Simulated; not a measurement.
Worked calculation: gas equilibrium in the Si-H-Cl system over solid silicon: deposition, etching and selectivity. Computed by a small Python program that keeps every step. Command: `OMP_NUM_THREADS=1 python calculate.py 3009157 3009158 out.jsonl sicl walk`. One thread of a shared host (Intel(R) Xeon(R) Processor @ 2.30GHz), about 0.1 s of CPU time with the checks. Intermediate numbers are printed to about 6 digits and carried at full precision; extremes and crossings named in words are read from the listed rows.

Ideal gas over pure silicon; species H2, HCl, SiCl4, SiHCl3, SiH2Cl2, SiCl2; Cl2 and SiH4 are negligible. Pressures in bar.

Inputs (values chosen for the exercise, modelled on the Si-H-Cl system):

| quantity | value | unit |
|---|---|---|
| temperature T | 1470 | K |
| pressure p | 0.1 | bar |
| source per H2 in the feed y_s | 0.034 | - |
| HCl per H2 in the feed y_h | 0.045 | - |
| start: log10 p(HCl)/bar | -1.5 | - |
| largest number of steps | 60 | - |

Silicon source: SiCl4.

dH of formation from Si, H2, Cl2 (kJ/mol): HCl -94.24, SiCl4 -658.5, SiHCl3 -499.8, SiH2Cl2 -324.9, SiCl2 -172

dS of formation (J/(mol K)): HCl 6.15, SiCl4 -127, SiHCl3 -103, SiH2Cl2 -92.6, SiCl2 36

Constants: R = 8.314462618 J/(mol K).

## Equilibrium constants

K_i = exp[-(dH_i - T dS_i)/(R T)]. Eliminating Cl2 with HCl, a species SiH_a Cl_c has p = K_i K_HCl^(-c) p(HCl)^c p(H2)^((a - c)/2) =: Q_i p(HCl)^c p(H2)^((a - c)/2).

log10 K_i: HCl 3.6699, SiCl4 16.7649, SiHCl3 12.3794, SiH2Cl2 6.7079, SiCl2 7.9921

log10 Q_i: SiCl4 2.08537, SiHCl3 1.36975, SiH2Cl2 -0.63188, SiCl2 0.65235

## Ratios in the feed

Per H2: Cl = 4 y_s + y_h, H = 2 + y_h, Si = y_s. Cl/H is conserved; Si/Cl is not.

Cl/H = 0.0885086

Si/Cl in the feed = 0.187845

## Solving for the gas

Two unknowns: for a trial p(HCl), p(H2) follows from the sum of pressures = p; the residual is r = log10[(sum c p)/(2 p(H2) + sum a p)] - log10(Cl/H), the sums running over all species with c chlorine and a hydrogen atoms, HCl included. Newton steps in log10 p(HCl) with a backward difference of 1e-6; where no p(H2) fits (a dash) the trial is lowered by 0.5 and later steps stay below it, by halving; the larger root for p(H2) is taken; stop at |r| < 1e-10.

Iteration:

| step | log10 p(HCl) | p(H2) (bar) | residual r |
|---|---|---|---|
| 1 | -1.50000 | - | - |
| 2 | -2.00000 | 0.0841923 | 1.47943e-01 |
| 3 | -2.07322 | 0.0876351 | 8.61633e-03 |
| 4 | -2.07801 | 0.0878249 | 2.78490e-05 |
| 5 | -2.07803 | 0.0878255 | 2.71550e-10 |
| 6 | -2.07803 | 0.0878255 | 0 |

partial pressures (bar): H2 0.0878255, HCl 0.00835554, SiCl4 7.69167e-05, SiHCl3 1.55614e-04, SiH2Cl2 1.62954e-05, SiCl2 0.00357009

converged (1 yes, 0 no) = 1

The main silicon carrier is SiCl2, with 93 % of the gaseous silicon.

## Deposition or etching

(Si/Cl) in equilibrium = sum of silicon species/(sum c p). Yield = 1 - (Si/Cl)eq/(Si/Cl)feed: positive for deposition, negative for etching. The feed is at the boundary when y_s/(Cl per H2) equals the equilibrium ratio.

Si/Cl in equilibrium = 0.234249

equilibrium yield = -0.247031

share of chlorine as HCl = 0.512521

The gas can hold 25 % more silicon than it brings: it etches.

## Temperature

The formulas are those given above.

Shares of the gaseous silicon, Si/Cl and yield (1 - (Si/Cl)eq/(Si/Cl)feed):

| T (K) | SiCl4 | SiHCl3 | SiH2Cl2 | SiCl2 | Si/Cl | yield |
|---|---|---|---|---|---|---|
| 900 | 0.437810 | 0.545854 | 0.0152155 | 0.001121 | 0.283396 | -0.508665 |
| 1000 | 0.451855 | 0.521850 | 0.0167313 | 0.009564 | 0.269341 | -0.433846 |
| 1100 | 0.440106 | 0.487069 | 0.0178644 | 0.054960 | 0.248754 | -0.324251 |
| 1200 | 0.360650 | 0.403366 | 0.0173293 | 0.218655 | 0.228312 | -0.215426 |
| 1300 | 0.193806 | 0.241981 | 0.0131494 | 0.551064 | 0.221148 | -0.177289 |
| 1400 | 0.057803 | 0.092768 | 0.0072120 | 0.842217 | 0.228009 | -0.213812 |
| 1500 | 0.012696 | 0.028472 | 0.0033937 | 0.955439 | 0.236682 | -0.259983 |
| 1600 | 0.002880 | 0.009018 | 0.0016281 | 0.986474 | 0.243809 | -0.297925 |

Si/Cl in equilibrium is least among these rows at 1300 K (0.2211), where the yield peaks at -0.177. On the cool side the chlorosilanes are stable and hold silicon; on the hot side SiCl2, favoured by entropy, takes it back (0.1 % of the gaseous silicon at 900 K, 98.6 % at 1600 K).

## Source concentration

No added HCl in this table; deposit per H2 = y_s x yield.

At T and p:

| y_s | Cl/H | Si/Cl | yield | deposit per H2 |
|---|---|---|---|---|
| 0.001 | 0.002 | 0.016922 | 0.932313 | 0.000932 |
| 0.003 | 0.006 | 0.045287 | 0.818851 | 0.002457 |
| 0.01 | 0.02 | 0.111870 | 0.552519 | 0.005525 |
| 0.03 | 0.06 | 0.201510 | 0.193959 | 0.005819 |
| 0.06 | 0.12 | 0.258417 | -0.033667 | -0.002020 |
| 0.1 | 0.2 | 0.294091 | -0.176363 | -0.017636 |
| 0.2 | 0.4 | 0.330026 | -0.320105 | -0.064021 |
| 0.35 | 0.7 | 0.348660 | -0.394639 | -0.138124 |

The yield falls from 0.932 to -0.395 as the chlorine content rises, because the chlorides go as higher powers of p(HCl). The deposit per H2 peaks at y_s = 0.03 and turns to etching in the last rows.

Checks made by the program: sum of pressures and Cl/H (relative difference below 1e-10).
